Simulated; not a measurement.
# Interstitial-substitutional diffusion of a fast metal impurity in a wafer (kick-out and dissociative mechanisms), step by step

A worked calculation. Computed by a small Python program that keeps every step. Command: `OMP_NUM_THREADS=1 python calculate.py 3012545 3012546 out.jsonl kickout walk`. One thread of a shared host (Intel(R) Xeon(R) Processor @ 2.30GHz), about 0.3 s of CPU time with the checks. Intermediate numbers are printed to about 6 digits and carried at full precision; extremes and crossings named in words are read from the listed rows.

The metal moves as an interstitial A_i and dissolves on lattice sites either by kicking out a self-interstitial (A_i = A_s + I) or by filling a vacancy (A_i + V = A_s). With A_i at its solubility, local equilibrium and c = C_s/C_s*, self-interstitials and vacancies obey C_I/C_I* = 1/c and C_V/C_V* = c.

Inputs (values chosen for the exercise, loosely like those of gold in silicon):
```
quantity                            value      unit
prefactor of D_i C_i*             1.4e+21  1/(cm s)
energy of D_i C_i*                   2.99        eV
prefactor of D_I C_I*             1.9e+26  1/(cm s)
energy of D_I C_I*                   4.98        eV
prefactor of D_V C_V*             4.9e+22  1/(cm s)
energy of D_V C_V*                   4.14        eV
prefactor of the solubility C_s*    1e+23    1/cm^3
energy of C_s*                       1.77        eV
temperature T                        1075         C
wafer thickness d                     400        um
time t                                600         s
```

Constants: k_B = 8.617333262e-05 eV/K.

## Effective diffusivities

Each transport product and the solubility is prefactor x exp(-energy/(k_B T)). D_A = D_i C_i*/C_s*, D_K = D_I C_I*/C_s*, D_F = D_V C_V*/C_s*. Temperatures in kelvin are T(C) + 273.15.

solubility C_s* = 2.41670e+16 1/cm^3

D_A = 3.84957e-07 cm^2/s

D_K = 1.90036e-09 cm^2/s

D_F = 6.76775e-10 cm^2/s

D_A is 150 times D_K + D_F: in a crystal free of sinks, and as long as D_K/c stays well below D_A, the removal of self-interstitials or the supply of vacancies limits its uptake.

## Diffusivity against concentration

In defect-free silicon dc/dt = d/dx [(D_K/c^2 + D_F) dc/dx], c = 1 at both faces. D_K = D_I C_I*/C_s* and D_F = D_V C_V*/C_s*. The two terms are equal at c* = sqrt(D_K/D_F). Take c = 1, 0.5, 0.2, 0.1, 0.03 and 0.01.

c* = 1.67570

Effective diffusivity (cm^2/s):
```
c     kick-out term        total
1.00    1.90036e-09  2.57714e-09
0.50    7.60145e-09  8.27823e-09
0.20    4.75091e-08  4.81859e-08
0.10    1.90036e-07  1.90713e-07
0.03    2.11152e-06  2.11219e-06
0.01    1.90036e-05  1.90043e-05
```

c* exceeds 1, so kick-out leads at every c reached in in-diffusion. As c falls towards D_K/D_A = 0.0049 the supply of A_i no longer keeps up, and the kick-out term levels off as D_K/(c + D_K/D_A)^2.

## Closed forms

Pure kick-out: the centre rises as c_m = (2/d) sqrt(pi D_K t) while c_m is small. Pure dissociative or sink-rich cases give erfc profiles with depth 2 sqrt(D_F t) or 2 sqrt(D_A t). The short time that the interstitial metal needs to fill the wafer is neglected.

centre value c_m, closed form = 0.0946322

depth 2 sqrt(D_F t) = 12.7446 um

depth 2 sqrt(D_A t) = 303.957 um

Caution: the depth 2 sqrt(D_A t) exceeds half the wafer, so in a sink-rich wafer the profiles from the two faces overlap and a single erfc no longer holds. Caution: D_K/(D_A c) at the centre exceeds 0.05: the metal interstitials fall below their solubility there, and the model gives c too high by about D_K/D_A.

## Profile at time t

Numerical solution on half the wafer: 70 cells graded towards the face (edges at (d/2)(j/70)^2.5), flux = -gradient of the potential u = -D_K/c + D_F c, start c = 1e-4, stiff integration with tolerance 1e-6; results hold three digits (further zeros are padding). Metal per area = 2 C_s* x integral of c over the half wafer.

Profile:
```
depth (um)       c  erfc with D_F alone
0.4          0.964                0.965
1            0.913                0.912
2            0.837                0.824
6            0.621                0.506
20           0.326               0.0265
40           0.206             9.05e-06
80           0.133               < 1e-7
140          0.101               < 1e-7
190         0.0943               < 1e-7
```

centre value c, numerical = 0.0942

metal dissolved per area = 1.69e+14 1/cm^2

c drops to 0.621 within 3 % of the half thickness and is 0.0942 at the centre: a U-shaped profile, since D_K/c^2 is small at the faces and large inside. The closed form gives 0.0946 at the centre.

Checks made by the program: numerical centre value without vacancies against the square-root law, at c_m = 0.03 (relative difference 3e-03).
